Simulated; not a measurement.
Worked calculation: Hueckel theory of the pi electrons, for the molecule Fc1cccc2cc[nH]c12 (SMILES; centres numbered as the heavy atoms are written). Computed by a small Python program that keeps every step. Settings: charge = 0. Command: `OMP_NUM_THREADS=1 python calculate.py 26523 26524 out.jsonl` (the two numbers bound the seeds that draw the settings). One thread of a shared host (Intel(R) Xeon(R) Processor @ 2.60GHz), about 0.01 s of CPU time with the checks.

## The Hueckel matrix

Centres:
```
centre  z_r, pi electrons of the neutral centre         h
1F                                            2  3.000000
2C                                            1  0.000000
3C                                            1  0.000000
4C                                            1  0.000000
5C                                            1  0.000000
6C                                            1  0.000000
7C                                            1  0.000000
8C                                            1  0.000000
9N                                            2  1.500000
10C                                           1  0.000000
```

Bonds:
```
i    j         k
1    2  0.700000
2    3         1
3    4         1
4    5         1
5    6         1
6    7         1
7    8         1
8    9  0.800000
9   10  0.800000
10   2         1
10   6         1
```

H_rr = alpha + h_r beta, H_rs = k_rs beta for bonded centres.

Hueckel matrix in units of beta (H = alpha + beta A):
```
           1F        2C        3C        4C        5C        6C        7C        8C
1F   3.000000  0.700000  0.000000  0.000000  0.000000  0.000000  0.000000  0.000000
2C   0.700000  0.000000  1.000000  0.000000  0.000000  0.000000  0.000000  0.000000
3C   0.000000  1.000000  0.000000  1.000000  0.000000  0.000000  0.000000  0.000000
4C   0.000000  0.000000  1.000000  0.000000  1.000000  0.000000  0.000000  0.000000
5C   0.000000  0.000000  0.000000  1.000000  0.000000  1.000000  0.000000  0.000000
6C   0.000000  0.000000  0.000000  0.000000  1.000000  0.000000  1.000000  0.000000
7C   0.000000  0.000000  0.000000  0.000000  0.000000  1.000000  0.000000  1.000000
8C   0.000000  0.000000  0.000000  0.000000  0.000000  0.000000  1.000000  0.000000
9N   0.000000  0.000000  0.000000  0.000000  0.000000  0.000000  0.000000  0.800000
10C  0.000000  1.000000  0.000000  0.000000  0.000000  1.000000  0.000000  0.000000

           9N       10C
1F   0.000000  0.000000
2C   0.000000  1.000000
3C   0.000000  0.000000
4C   0.000000  0.000000
5C   0.000000  0.000000
6C   0.000000  1.000000
7C   0.000000  0.000000
8C   0.800000  0.000000
9N   1.500000  0.800000
10C  0.800000  0.000000
```

## Orbitals

pi electrons, sum of z_r less the charge = 12

Diagonalise; E = alpha + x beta with beta < 0, so the largest x are filled first; degenerate levels share their electrons. P = sum n_i c_ri c_si; each orbital has its largest coefficient positive (the first on a tie).

x values: [3.203272, 2.449446, 1.754118, 1.280770, 0.822490, 0.583426, -0.845946, -1.113886, -1.472705, -2.160986]

occupations: [2.000000, 2.000000, 2.000000, 2.000000, 2.000000, 2.000000, 0.000000, 0.000000, 0.000000, 0.000000]

coefficients:
```
          MO1        MO2        MO3        MO4        MO5        MO6        MO7        MO8
1F   0.943413  -0.203523   0.108401   0.146999  -0.120024  -0.087288  -0.070660   0.047999
2C   0.273957   0.160072  -0.192935  -0.361036   0.373362   0.301340   0.388219  -0.282090
3C   0.097918   0.119033  -0.371676  -0.438445  -0.138903   0.386953  -0.375684  -0.260236
4C   0.039701   0.131494  -0.459029  -0.200511  -0.487608  -0.075582  -0.070410   0.571963
5C   0.029256   0.203054  -0.433514   0.181637  -0.262150  -0.431049   0.435248  -0.376865
6C   0.054014   0.365876  -0.301406   0.433146   0.271993  -0.175904  -0.297786  -0.152178
7C   0.024516   0.277620  -0.052553   0.499982  -0.044145   0.478464  -0.280071   0.005522
8C   0.024518   0.314138   0.209223   0.207216  -0.308302   0.455052   0.534711   0.146028
9N   0.067526   0.614807   0.524443  -0.293233  -0.261787  -0.266218  -0.215331  -0.210225
10C  0.119250   0.415520  -0.042635  -0.126859   0.530006  -0.150041   0.096734   0.540853

           MO9       MO10
1F   -0.059438  -0.048340
2C    0.379786   0.356403
3C   -0.411864  -0.313601
4C    0.226768   0.321284
5C    0.077901  -0.380689
6C   -0.341494   0.501380
7C    0.530860  -0.280042
8C   -0.440307   0.103788
9N    0.146977   0.069698
10C  -0.105842  -0.422743
```

charge and bond-order matrix P:
```
            1F         2C         3C         4C         5C         6C         7C         8C
1F    1.973667   0.161548  -0.107389  -0.006839   0.070143  -0.019596  -0.004077   0.019239
2C    0.161548   0.996902   0.681253  -0.023901  -0.338376   0.047359   0.016963  -0.072320
3C   -0.107389   0.681253   1.046321   0.633093  -0.043716  -0.269783   0.054079   0.180171
4C   -0.006839  -0.023901   0.633093   1.026506   0.701686  -0.035144  -0.106575   0.041258
5C    0.070143  -0.338376  -0.043716   0.701686   1.035078   0.579465  -0.047965  -0.207775
6C   -0.019596   0.047359  -0.269783  -0.035144   0.579465   1.040331   0.478265  -0.041895
7C   -0.004077   0.016963   0.054079  -0.106575  -0.047965   0.478265   1.122587   0.823514
8C    0.019239  -0.072320   0.180171   0.041258  -0.207775  -0.041895   0.823514   0.976238
9N    0.013961  -0.112734  -0.106426   0.098714   0.059159  -0.161736  -0.235306   0.406639
10C  -0.091703   0.611758   0.001852  -0.285429   0.018074   0.573845  -0.076186  -0.266863

            9N        10C
1F    0.013961  -0.091703
2C   -0.112734   0.611758
3C   -0.106426   0.001852
4C    0.098714  -0.285429
5C    0.059159   0.018074
6C   -0.161736   0.573845
7C   -0.235306  -0.076186
8C    0.406639  -0.266863
9N    1.765956   0.359103
10C   0.359103   1.016414
```

## Energy, charges, bond orders

E = sum n x; q_r = z_r - P_rr; bond order p = P_rs; free valence = sqrt(3) - sum of p over the bonds of the atom.

pi energy = 12 alpha + this times beta = 20.187044

pi charges: 1F 0.026333, 2C 0.003098, 3C -0.046321, 4C -0.026506, 5C -0.035078, 6C -0.040331, 7C -0.122587, 8C 0.023762, 9N 0.234044, 10C -0.016414

Bond orders and lengths from R = 1.517 - 0.180 p (angstrom, C-C alone):
```
bond         p         R
1-2   0.161548         -
2-3   0.681253  1.394375
3-4   0.633093  1.403043
4-5   0.701686  1.390697
5-6   0.579465  1.412696
6-7   0.478265  1.430912
7-8   0.823514  1.368768
8-9   0.406639         -
9-10  0.359103         -
10-2  0.611758  1.406884
10-6  0.573845  1.413708
```

free valence of the carbons: 2C 0.277492, 3C 0.417705, 4C 0.397272, 5C 0.450900, 6C 0.100476, 7C 0.430273, 8C 0.501898, 10C 0.187345

gap between the highest filled and the next level = 1.429372 |beta|
